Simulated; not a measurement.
# Crystal pulling from the melt: segregation, interface stability, heat balance and point-defect regime, step by step

A worked calculation. Computed by a small Python program that keeps every step. Command: `OMP_NUM_THREADS=1 python calculate.py 3012563 3012564 out.jsonl pull walk`. One thread of a shared host (Intel(R) Xeon(R) Processor @ 2.30GHz), about 0.01 s of CPU time with the checks. Intermediate numbers are printed to about 5 digits and carried at full precision; extremes and crossings named in words are read from the listed rows.

A dilute solute; steady pulling with a flat interface unless it is found unstable.

Inputs (values chosen for the exercise, modelled on antimony in silicon): equilibrium coefficient k0 = 0.023; initial melt concentration C0 = 6.8e+18 1/cm^3; diffusivity in the melt D = 0.00024 cm^2/s; kinematic viscosity nu = 0.0037 cm^2/s; crystal rotation = 5 rpm; pull rate V = 1.6 mm/min; gradient in the melt G_L = 12 K/cm; solid conductivity k_S = 20.5 W/(m K); melt conductivity k_L = 64.4 W/(m K); latent heat per volume L = 4230 J/cm^3; melting point T_m = 1685 K; interface energy gamma = 0.36 J/m^2; frozen fraction g = 0.29; critical ratio xi_c = 0.13 mm^2/(min K).

Loss from the melt surface: none.

Constants: k_B = 1.380649e-23 J/K.

## Boundary layer and effective coefficient

delta = 1.61 D^(1/3) nu^(1/6) omega^(-1/2), omega = 2 pi rpm/60; k_eff = k0/[k0 + (1 - k0) exp(-V delta/D)] (Burton, Prim and Slichter); the melt at the interface is enriched by k_eff/k0.

boundary layer delta = 543.79 micrometre

V delta/D = 0.60421

k_eff = 0.041297

enrichment at the interface = 1.7955

k_eff has moved 1.9 % of the way from k0 to 1. A 10 % ripple of V gives striations of 5.79 % in C_s, since d ln k_eff/d ln V = (1 - k_eff) V delta/D.

## Concentration at the frozen fraction g

Axial profile: C_s = k_eff C0 (1 - g)^(k_eff - 1); bulk melt C_L = C_s/k_eff. Usable fraction: the g at which C_s has changed by 30 % from its first value (0.99 at most).

C_s = 3.8997e+17 1/cm^3

C_L = 9.4430e+18 1/cm^3

usable fraction = 0.23941

C_s rises along the crystal.

## Heat balance and the ratio V/G

k_S G_S = k_L G_L + L V; the largest rate for this G_S, with G_L = 0, is k_S G_S/L. Voronkov: the crystal grows vacancy-rich if V/G_S > xi_c and interstitial-rich if below; at fixed G_L the neutral rate solves V = xi_c G_S(V).

gradient in the solid G_S = 92.722 K/cm

largest rate = 2.6962 mm/min

V/G_S = 0.17256 mm^2/(min K)

neutral pull rate = 0.88632 mm/min

V/G_S is 1.33 xi_c: vacancies survive and can cluster into voids. Latent heat makes up 59 % of the flux.

## Constitutional supercooling

Liquidus slope per concentration (van 't Hoff): |m| = k_B T_m^2 (1 - k0)/L. Solute gradient at the interface: G_C = (V/D) C_s (1 - k0)/k0. Constitutional supercooling sets in when |m| G_C > G_L. Critical C_s from the equality.

|m| = 9.0539e-21 K cm^3

|m| G_C = 1.6664 K/cm

critical C_s = 2.8081e+18 1/cm^3

ratio |m| G_C/G_L = 0.13887

The interface is stable by this test, with a margin of 7.2.

## Morphological stability

Liquidus slope per concentration (van 't Hoff): |m| = k_B T_m^2 (1 - k0)/L. Solute gradient at the interface: G_C = (V/D) C_s (1 - k0)/k0. Constitutional supercooling sets in when |m| G_C > G_L. Mullins-Sekerka for a thick solute layer: a ripple of wave number w grows if S(w) = -Gam w^2 - G* + |m| G_C (w* - V/D)/(w* - (1 - k0) V/D) > 0, Gam = gamma T_m/L, G* = (k_S G_S + k_L G_L)/(k_S + k_L), w* = V/(2D) + sqrt((V/(2D))^2 + w^2). The critical C_s is that at which the maximum of S over w is zero.

critical C_s, Mullins-Sekerka = 7.4149e+18 1/cm^3

wavelength at onset = 911.15 micrometre

ratio to the constitutional value = 2.6405

The full theory allows 2.64 times more solute: the weighted gradient G* replaces G_L, and capillarity and lateral diffusion help. At g the interface is stable. Caution: the onset wavelength exceeds the stirred boundary layer, so flow cuts off the solute field assumed in this theory.

## Along the crystal

Axial profile: C_s = k_eff C0 (1 - g)^(k_eff - 1); bulk melt C_L = C_s/k_eff.

Axial profile:
```
g     C_s (1/cm^3)  C_s/C_s(0)  the same for k0, no loss  C_s over constitutional limit  C_s over Mullins-Sekerka limit
0.00    2.8082e+17       1.000                     1.000                         0.1000                          0.0379
0.20    3.4781e+17       1.239                     1.244                         0.1239                          0.0469
0.40    4.5827e+17       1.632                     1.647                         0.1632                          0.0618
0.60    6.7599e+17       2.407                     2.448                         0.2407                          0.0912
0.75    1.0608e+18       3.777                     3.874                         0.3778                          0.1431
0.85    1.7311e+18       6.164                     6.382                         0.6164                          0.2335
0.92    3.1626e+18      11.262                    11.795                         1.1262                          0.4265
0.97    8.0988e+18      28.840                    30.751                         2.8840                          1.0922
```

C_s changes by a factor 28.8 up to g = 0.97, against 30.8 for k0 without loss. The constitutional limit is passed from g = 0.92 on, the full limit from g = 0.97 on: from there on the crystal breaks down unless V is cut.

Checks made by the program: the striation formula against a difference (relative difference below 1e-10).
